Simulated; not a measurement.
Inside a calculation. Model: thermodynamics of metal silicides: hull, first phase, silicon consumed, nucleation and stability against SiO2. Computed by a small Python program that keeps every step. Command: `OMP_NUM_THREADS=1 python calculate.py 3014409 3014410 out.jsonl silphase walk`. One thread of a shared host (Intel(R) Xeon(R) Processor @ 2.30GHz), about 0.01 s of CPU time with the checks. Intermediate numbers are printed to about 6 digits and carried at full precision; extremes and crossings named in words are read from the listed rows.

Entropies of formation of the solids are neglected, so heats stand for free energies. Si fractions: M5Si3 0.3750, MSi 0.5000, MSi2 0.6667.

Inputs (values chosen for the exercise, of the order of those of tungsten silicides for heats and volumes only):
```
quantity                                      value          unit
heat of formation of M5Si3                    -17.3  kJ/mol atoms
heat of formation of MSi                      -14.7  kJ/mol atoms
heat of formation of MSi2                     -26.8  kJ/mol atoms
molar volume of M                              9.55      cm^3/mol
molar volume of Si                            12.06      cm^3/mol
Si fraction x_e at the lowest liquidus         0.18             -
metal thickness t                               5.7            nm
silicon available t_Si                           34            nm
dG of SiO2 at 900 K per mole of O2             -750        kJ/mol
dG of the oxide of M at 900 K per mole of O2   -420        kJ/mol
```

Phases: M5Si3, MSi, MSi2.

volumes of the three phases per mole of M (cm^3/mol): 13.5  16.9  24.5

resistivities of the three phases (microohm cm): 31  19  14

## Which phases are stable

A phase is stable if it lies below every straight line between a phase on its left and one on its right (M and Si at zero). Distance = its heat less the lowest such line, negative for a stable phase.

distance to the lowest tie line (kJ/mol atoms): M5Si3 -2.2250, MSi 6.6714, MSi2 -17.0000

Unstable against decomposition into neighbours: MSi.

## First phase

Effective heat of formation: at the interface the mixture has the Si fraction x_e; the limiting element scales the heat, H_eff = H x_e/x if x_e < x, H (1 - x_e)/(1 - x) otherwise. The rule names the most negative as the first phase; its restriction to congruently melting phases is left out here.

H_eff (kJ/mol atoms): M5Si3 -8.304, MSi -5.292, MSi2 -7.236

most negative H_eff = -8.304 kJ/mol atoms

The rule picks M5Si3, ahead of MSi2 by 1.1 kJ/mol; it is not the phase with the most negative heat itself. The rule is empirical and ignores nucleation barriers.

## Thickness, silicon consumed, volume change, sheet resistance

Per phase M_a Si_b, for ample silicon (not limited to t_Si): silicide thickness = t V/V_M; silicon consumed = t (b/a) V_Si/V_M; net volume change = V/(V_M + (b/a) V_Si) - 1; the top surface lies (silicide thickness - silicon consumed) above the old interface; sheet resistance = resistivity/thickness.

Films:
```
phase  thickness (nm)  Si consumed (nm)  volume change (%)  top above old interface (nm)  sheet resistance (ohm)
M5Si3          8.0576            4.3189           -19.5758                       3.73872                 38.4730
MSi           10.0869            7.1981           -21.7955                       2.88880                 18.8363
MSi2          14.6230           14.3962           -27.2349                       0.22681                  9.5739
```

silicon consumed by MSi = 7.19812 nm

sheet resistance of MSi = 18.8363 ohm

For a given sheet resistance the silicon consumed goes as resistivity x (b/a)/V: M5Si3 1.38, MSi 1.12, MSi2 1.14. It is least for MSi, which matters on shallow junctions and thin silicon. All three reactions shrink the total volume.

## End state on a thin silicon layer

Overall Si fraction x0 = (t_Si/V_Si)/(t_Si/V_Si + t/V_M). In equilibrium the two stable phases that bracket x0 share the atoms by the lever rule.

overall Si fraction x0 = 0.825280

End state: MSi2 + Si

share of atoms in the Si-richer phase = 0.475841

## Metal on SiO2

Per mole of O2: M + SiO2 -> oxide of M + (1/b) M_a Si_b has dG = G(oxide of M) - G(SiO2) + ((a + b)/b) H for each silicide; without silicide the last term is absent.

dG without silicide = 330 kJ/mol O2

dG with silicide (kJ/mol O2): M5Si3 283.867, MSi 300.600, MSi2 289.800

lowest dG = 283.867 kJ/mol O2

The metal is stable on SiO2 (a tie line joins them), which helps in self-aligned silicide steps; adhesion to the oxide is then often poor.

## First phase against the interface composition

The formulas are those given above.

H_eff (kJ/mol atoms):
```
x_e      M5Si3      MSi     MSi2  first phase
0.10   -4.6133   -2.940   -4.020        M5Si3
0.20   -9.2267   -5.880   -8.040        M5Si3
0.30  -13.8400   -8.820  -12.060        M5Si3
0.36  -16.6080  -10.584  -14.472        M5Si3
0.42  -16.0544  -12.348  -16.884         MSi2
0.48  -14.3936  -14.112  -19.296         MSi2
0.54  -12.7328  -13.524  -21.708         MSi2
0.60  -11.0720  -11.760  -24.120         MSi2
0.66   -9.4112   -9.996  -26.532         MSi2
0.75   -6.9200   -7.350  -20.100         MSi2
```

Each phase is a triangle with its apex at its own composition. In order of x_e the first phase is M5Si3, then MSi2. On either side of all three the ranking is that of H/x (Si-poor) or H/(1 - x) (Si-rich).

Checks made by the program: conservation of silicon atoms (relative difference below 1e-10).
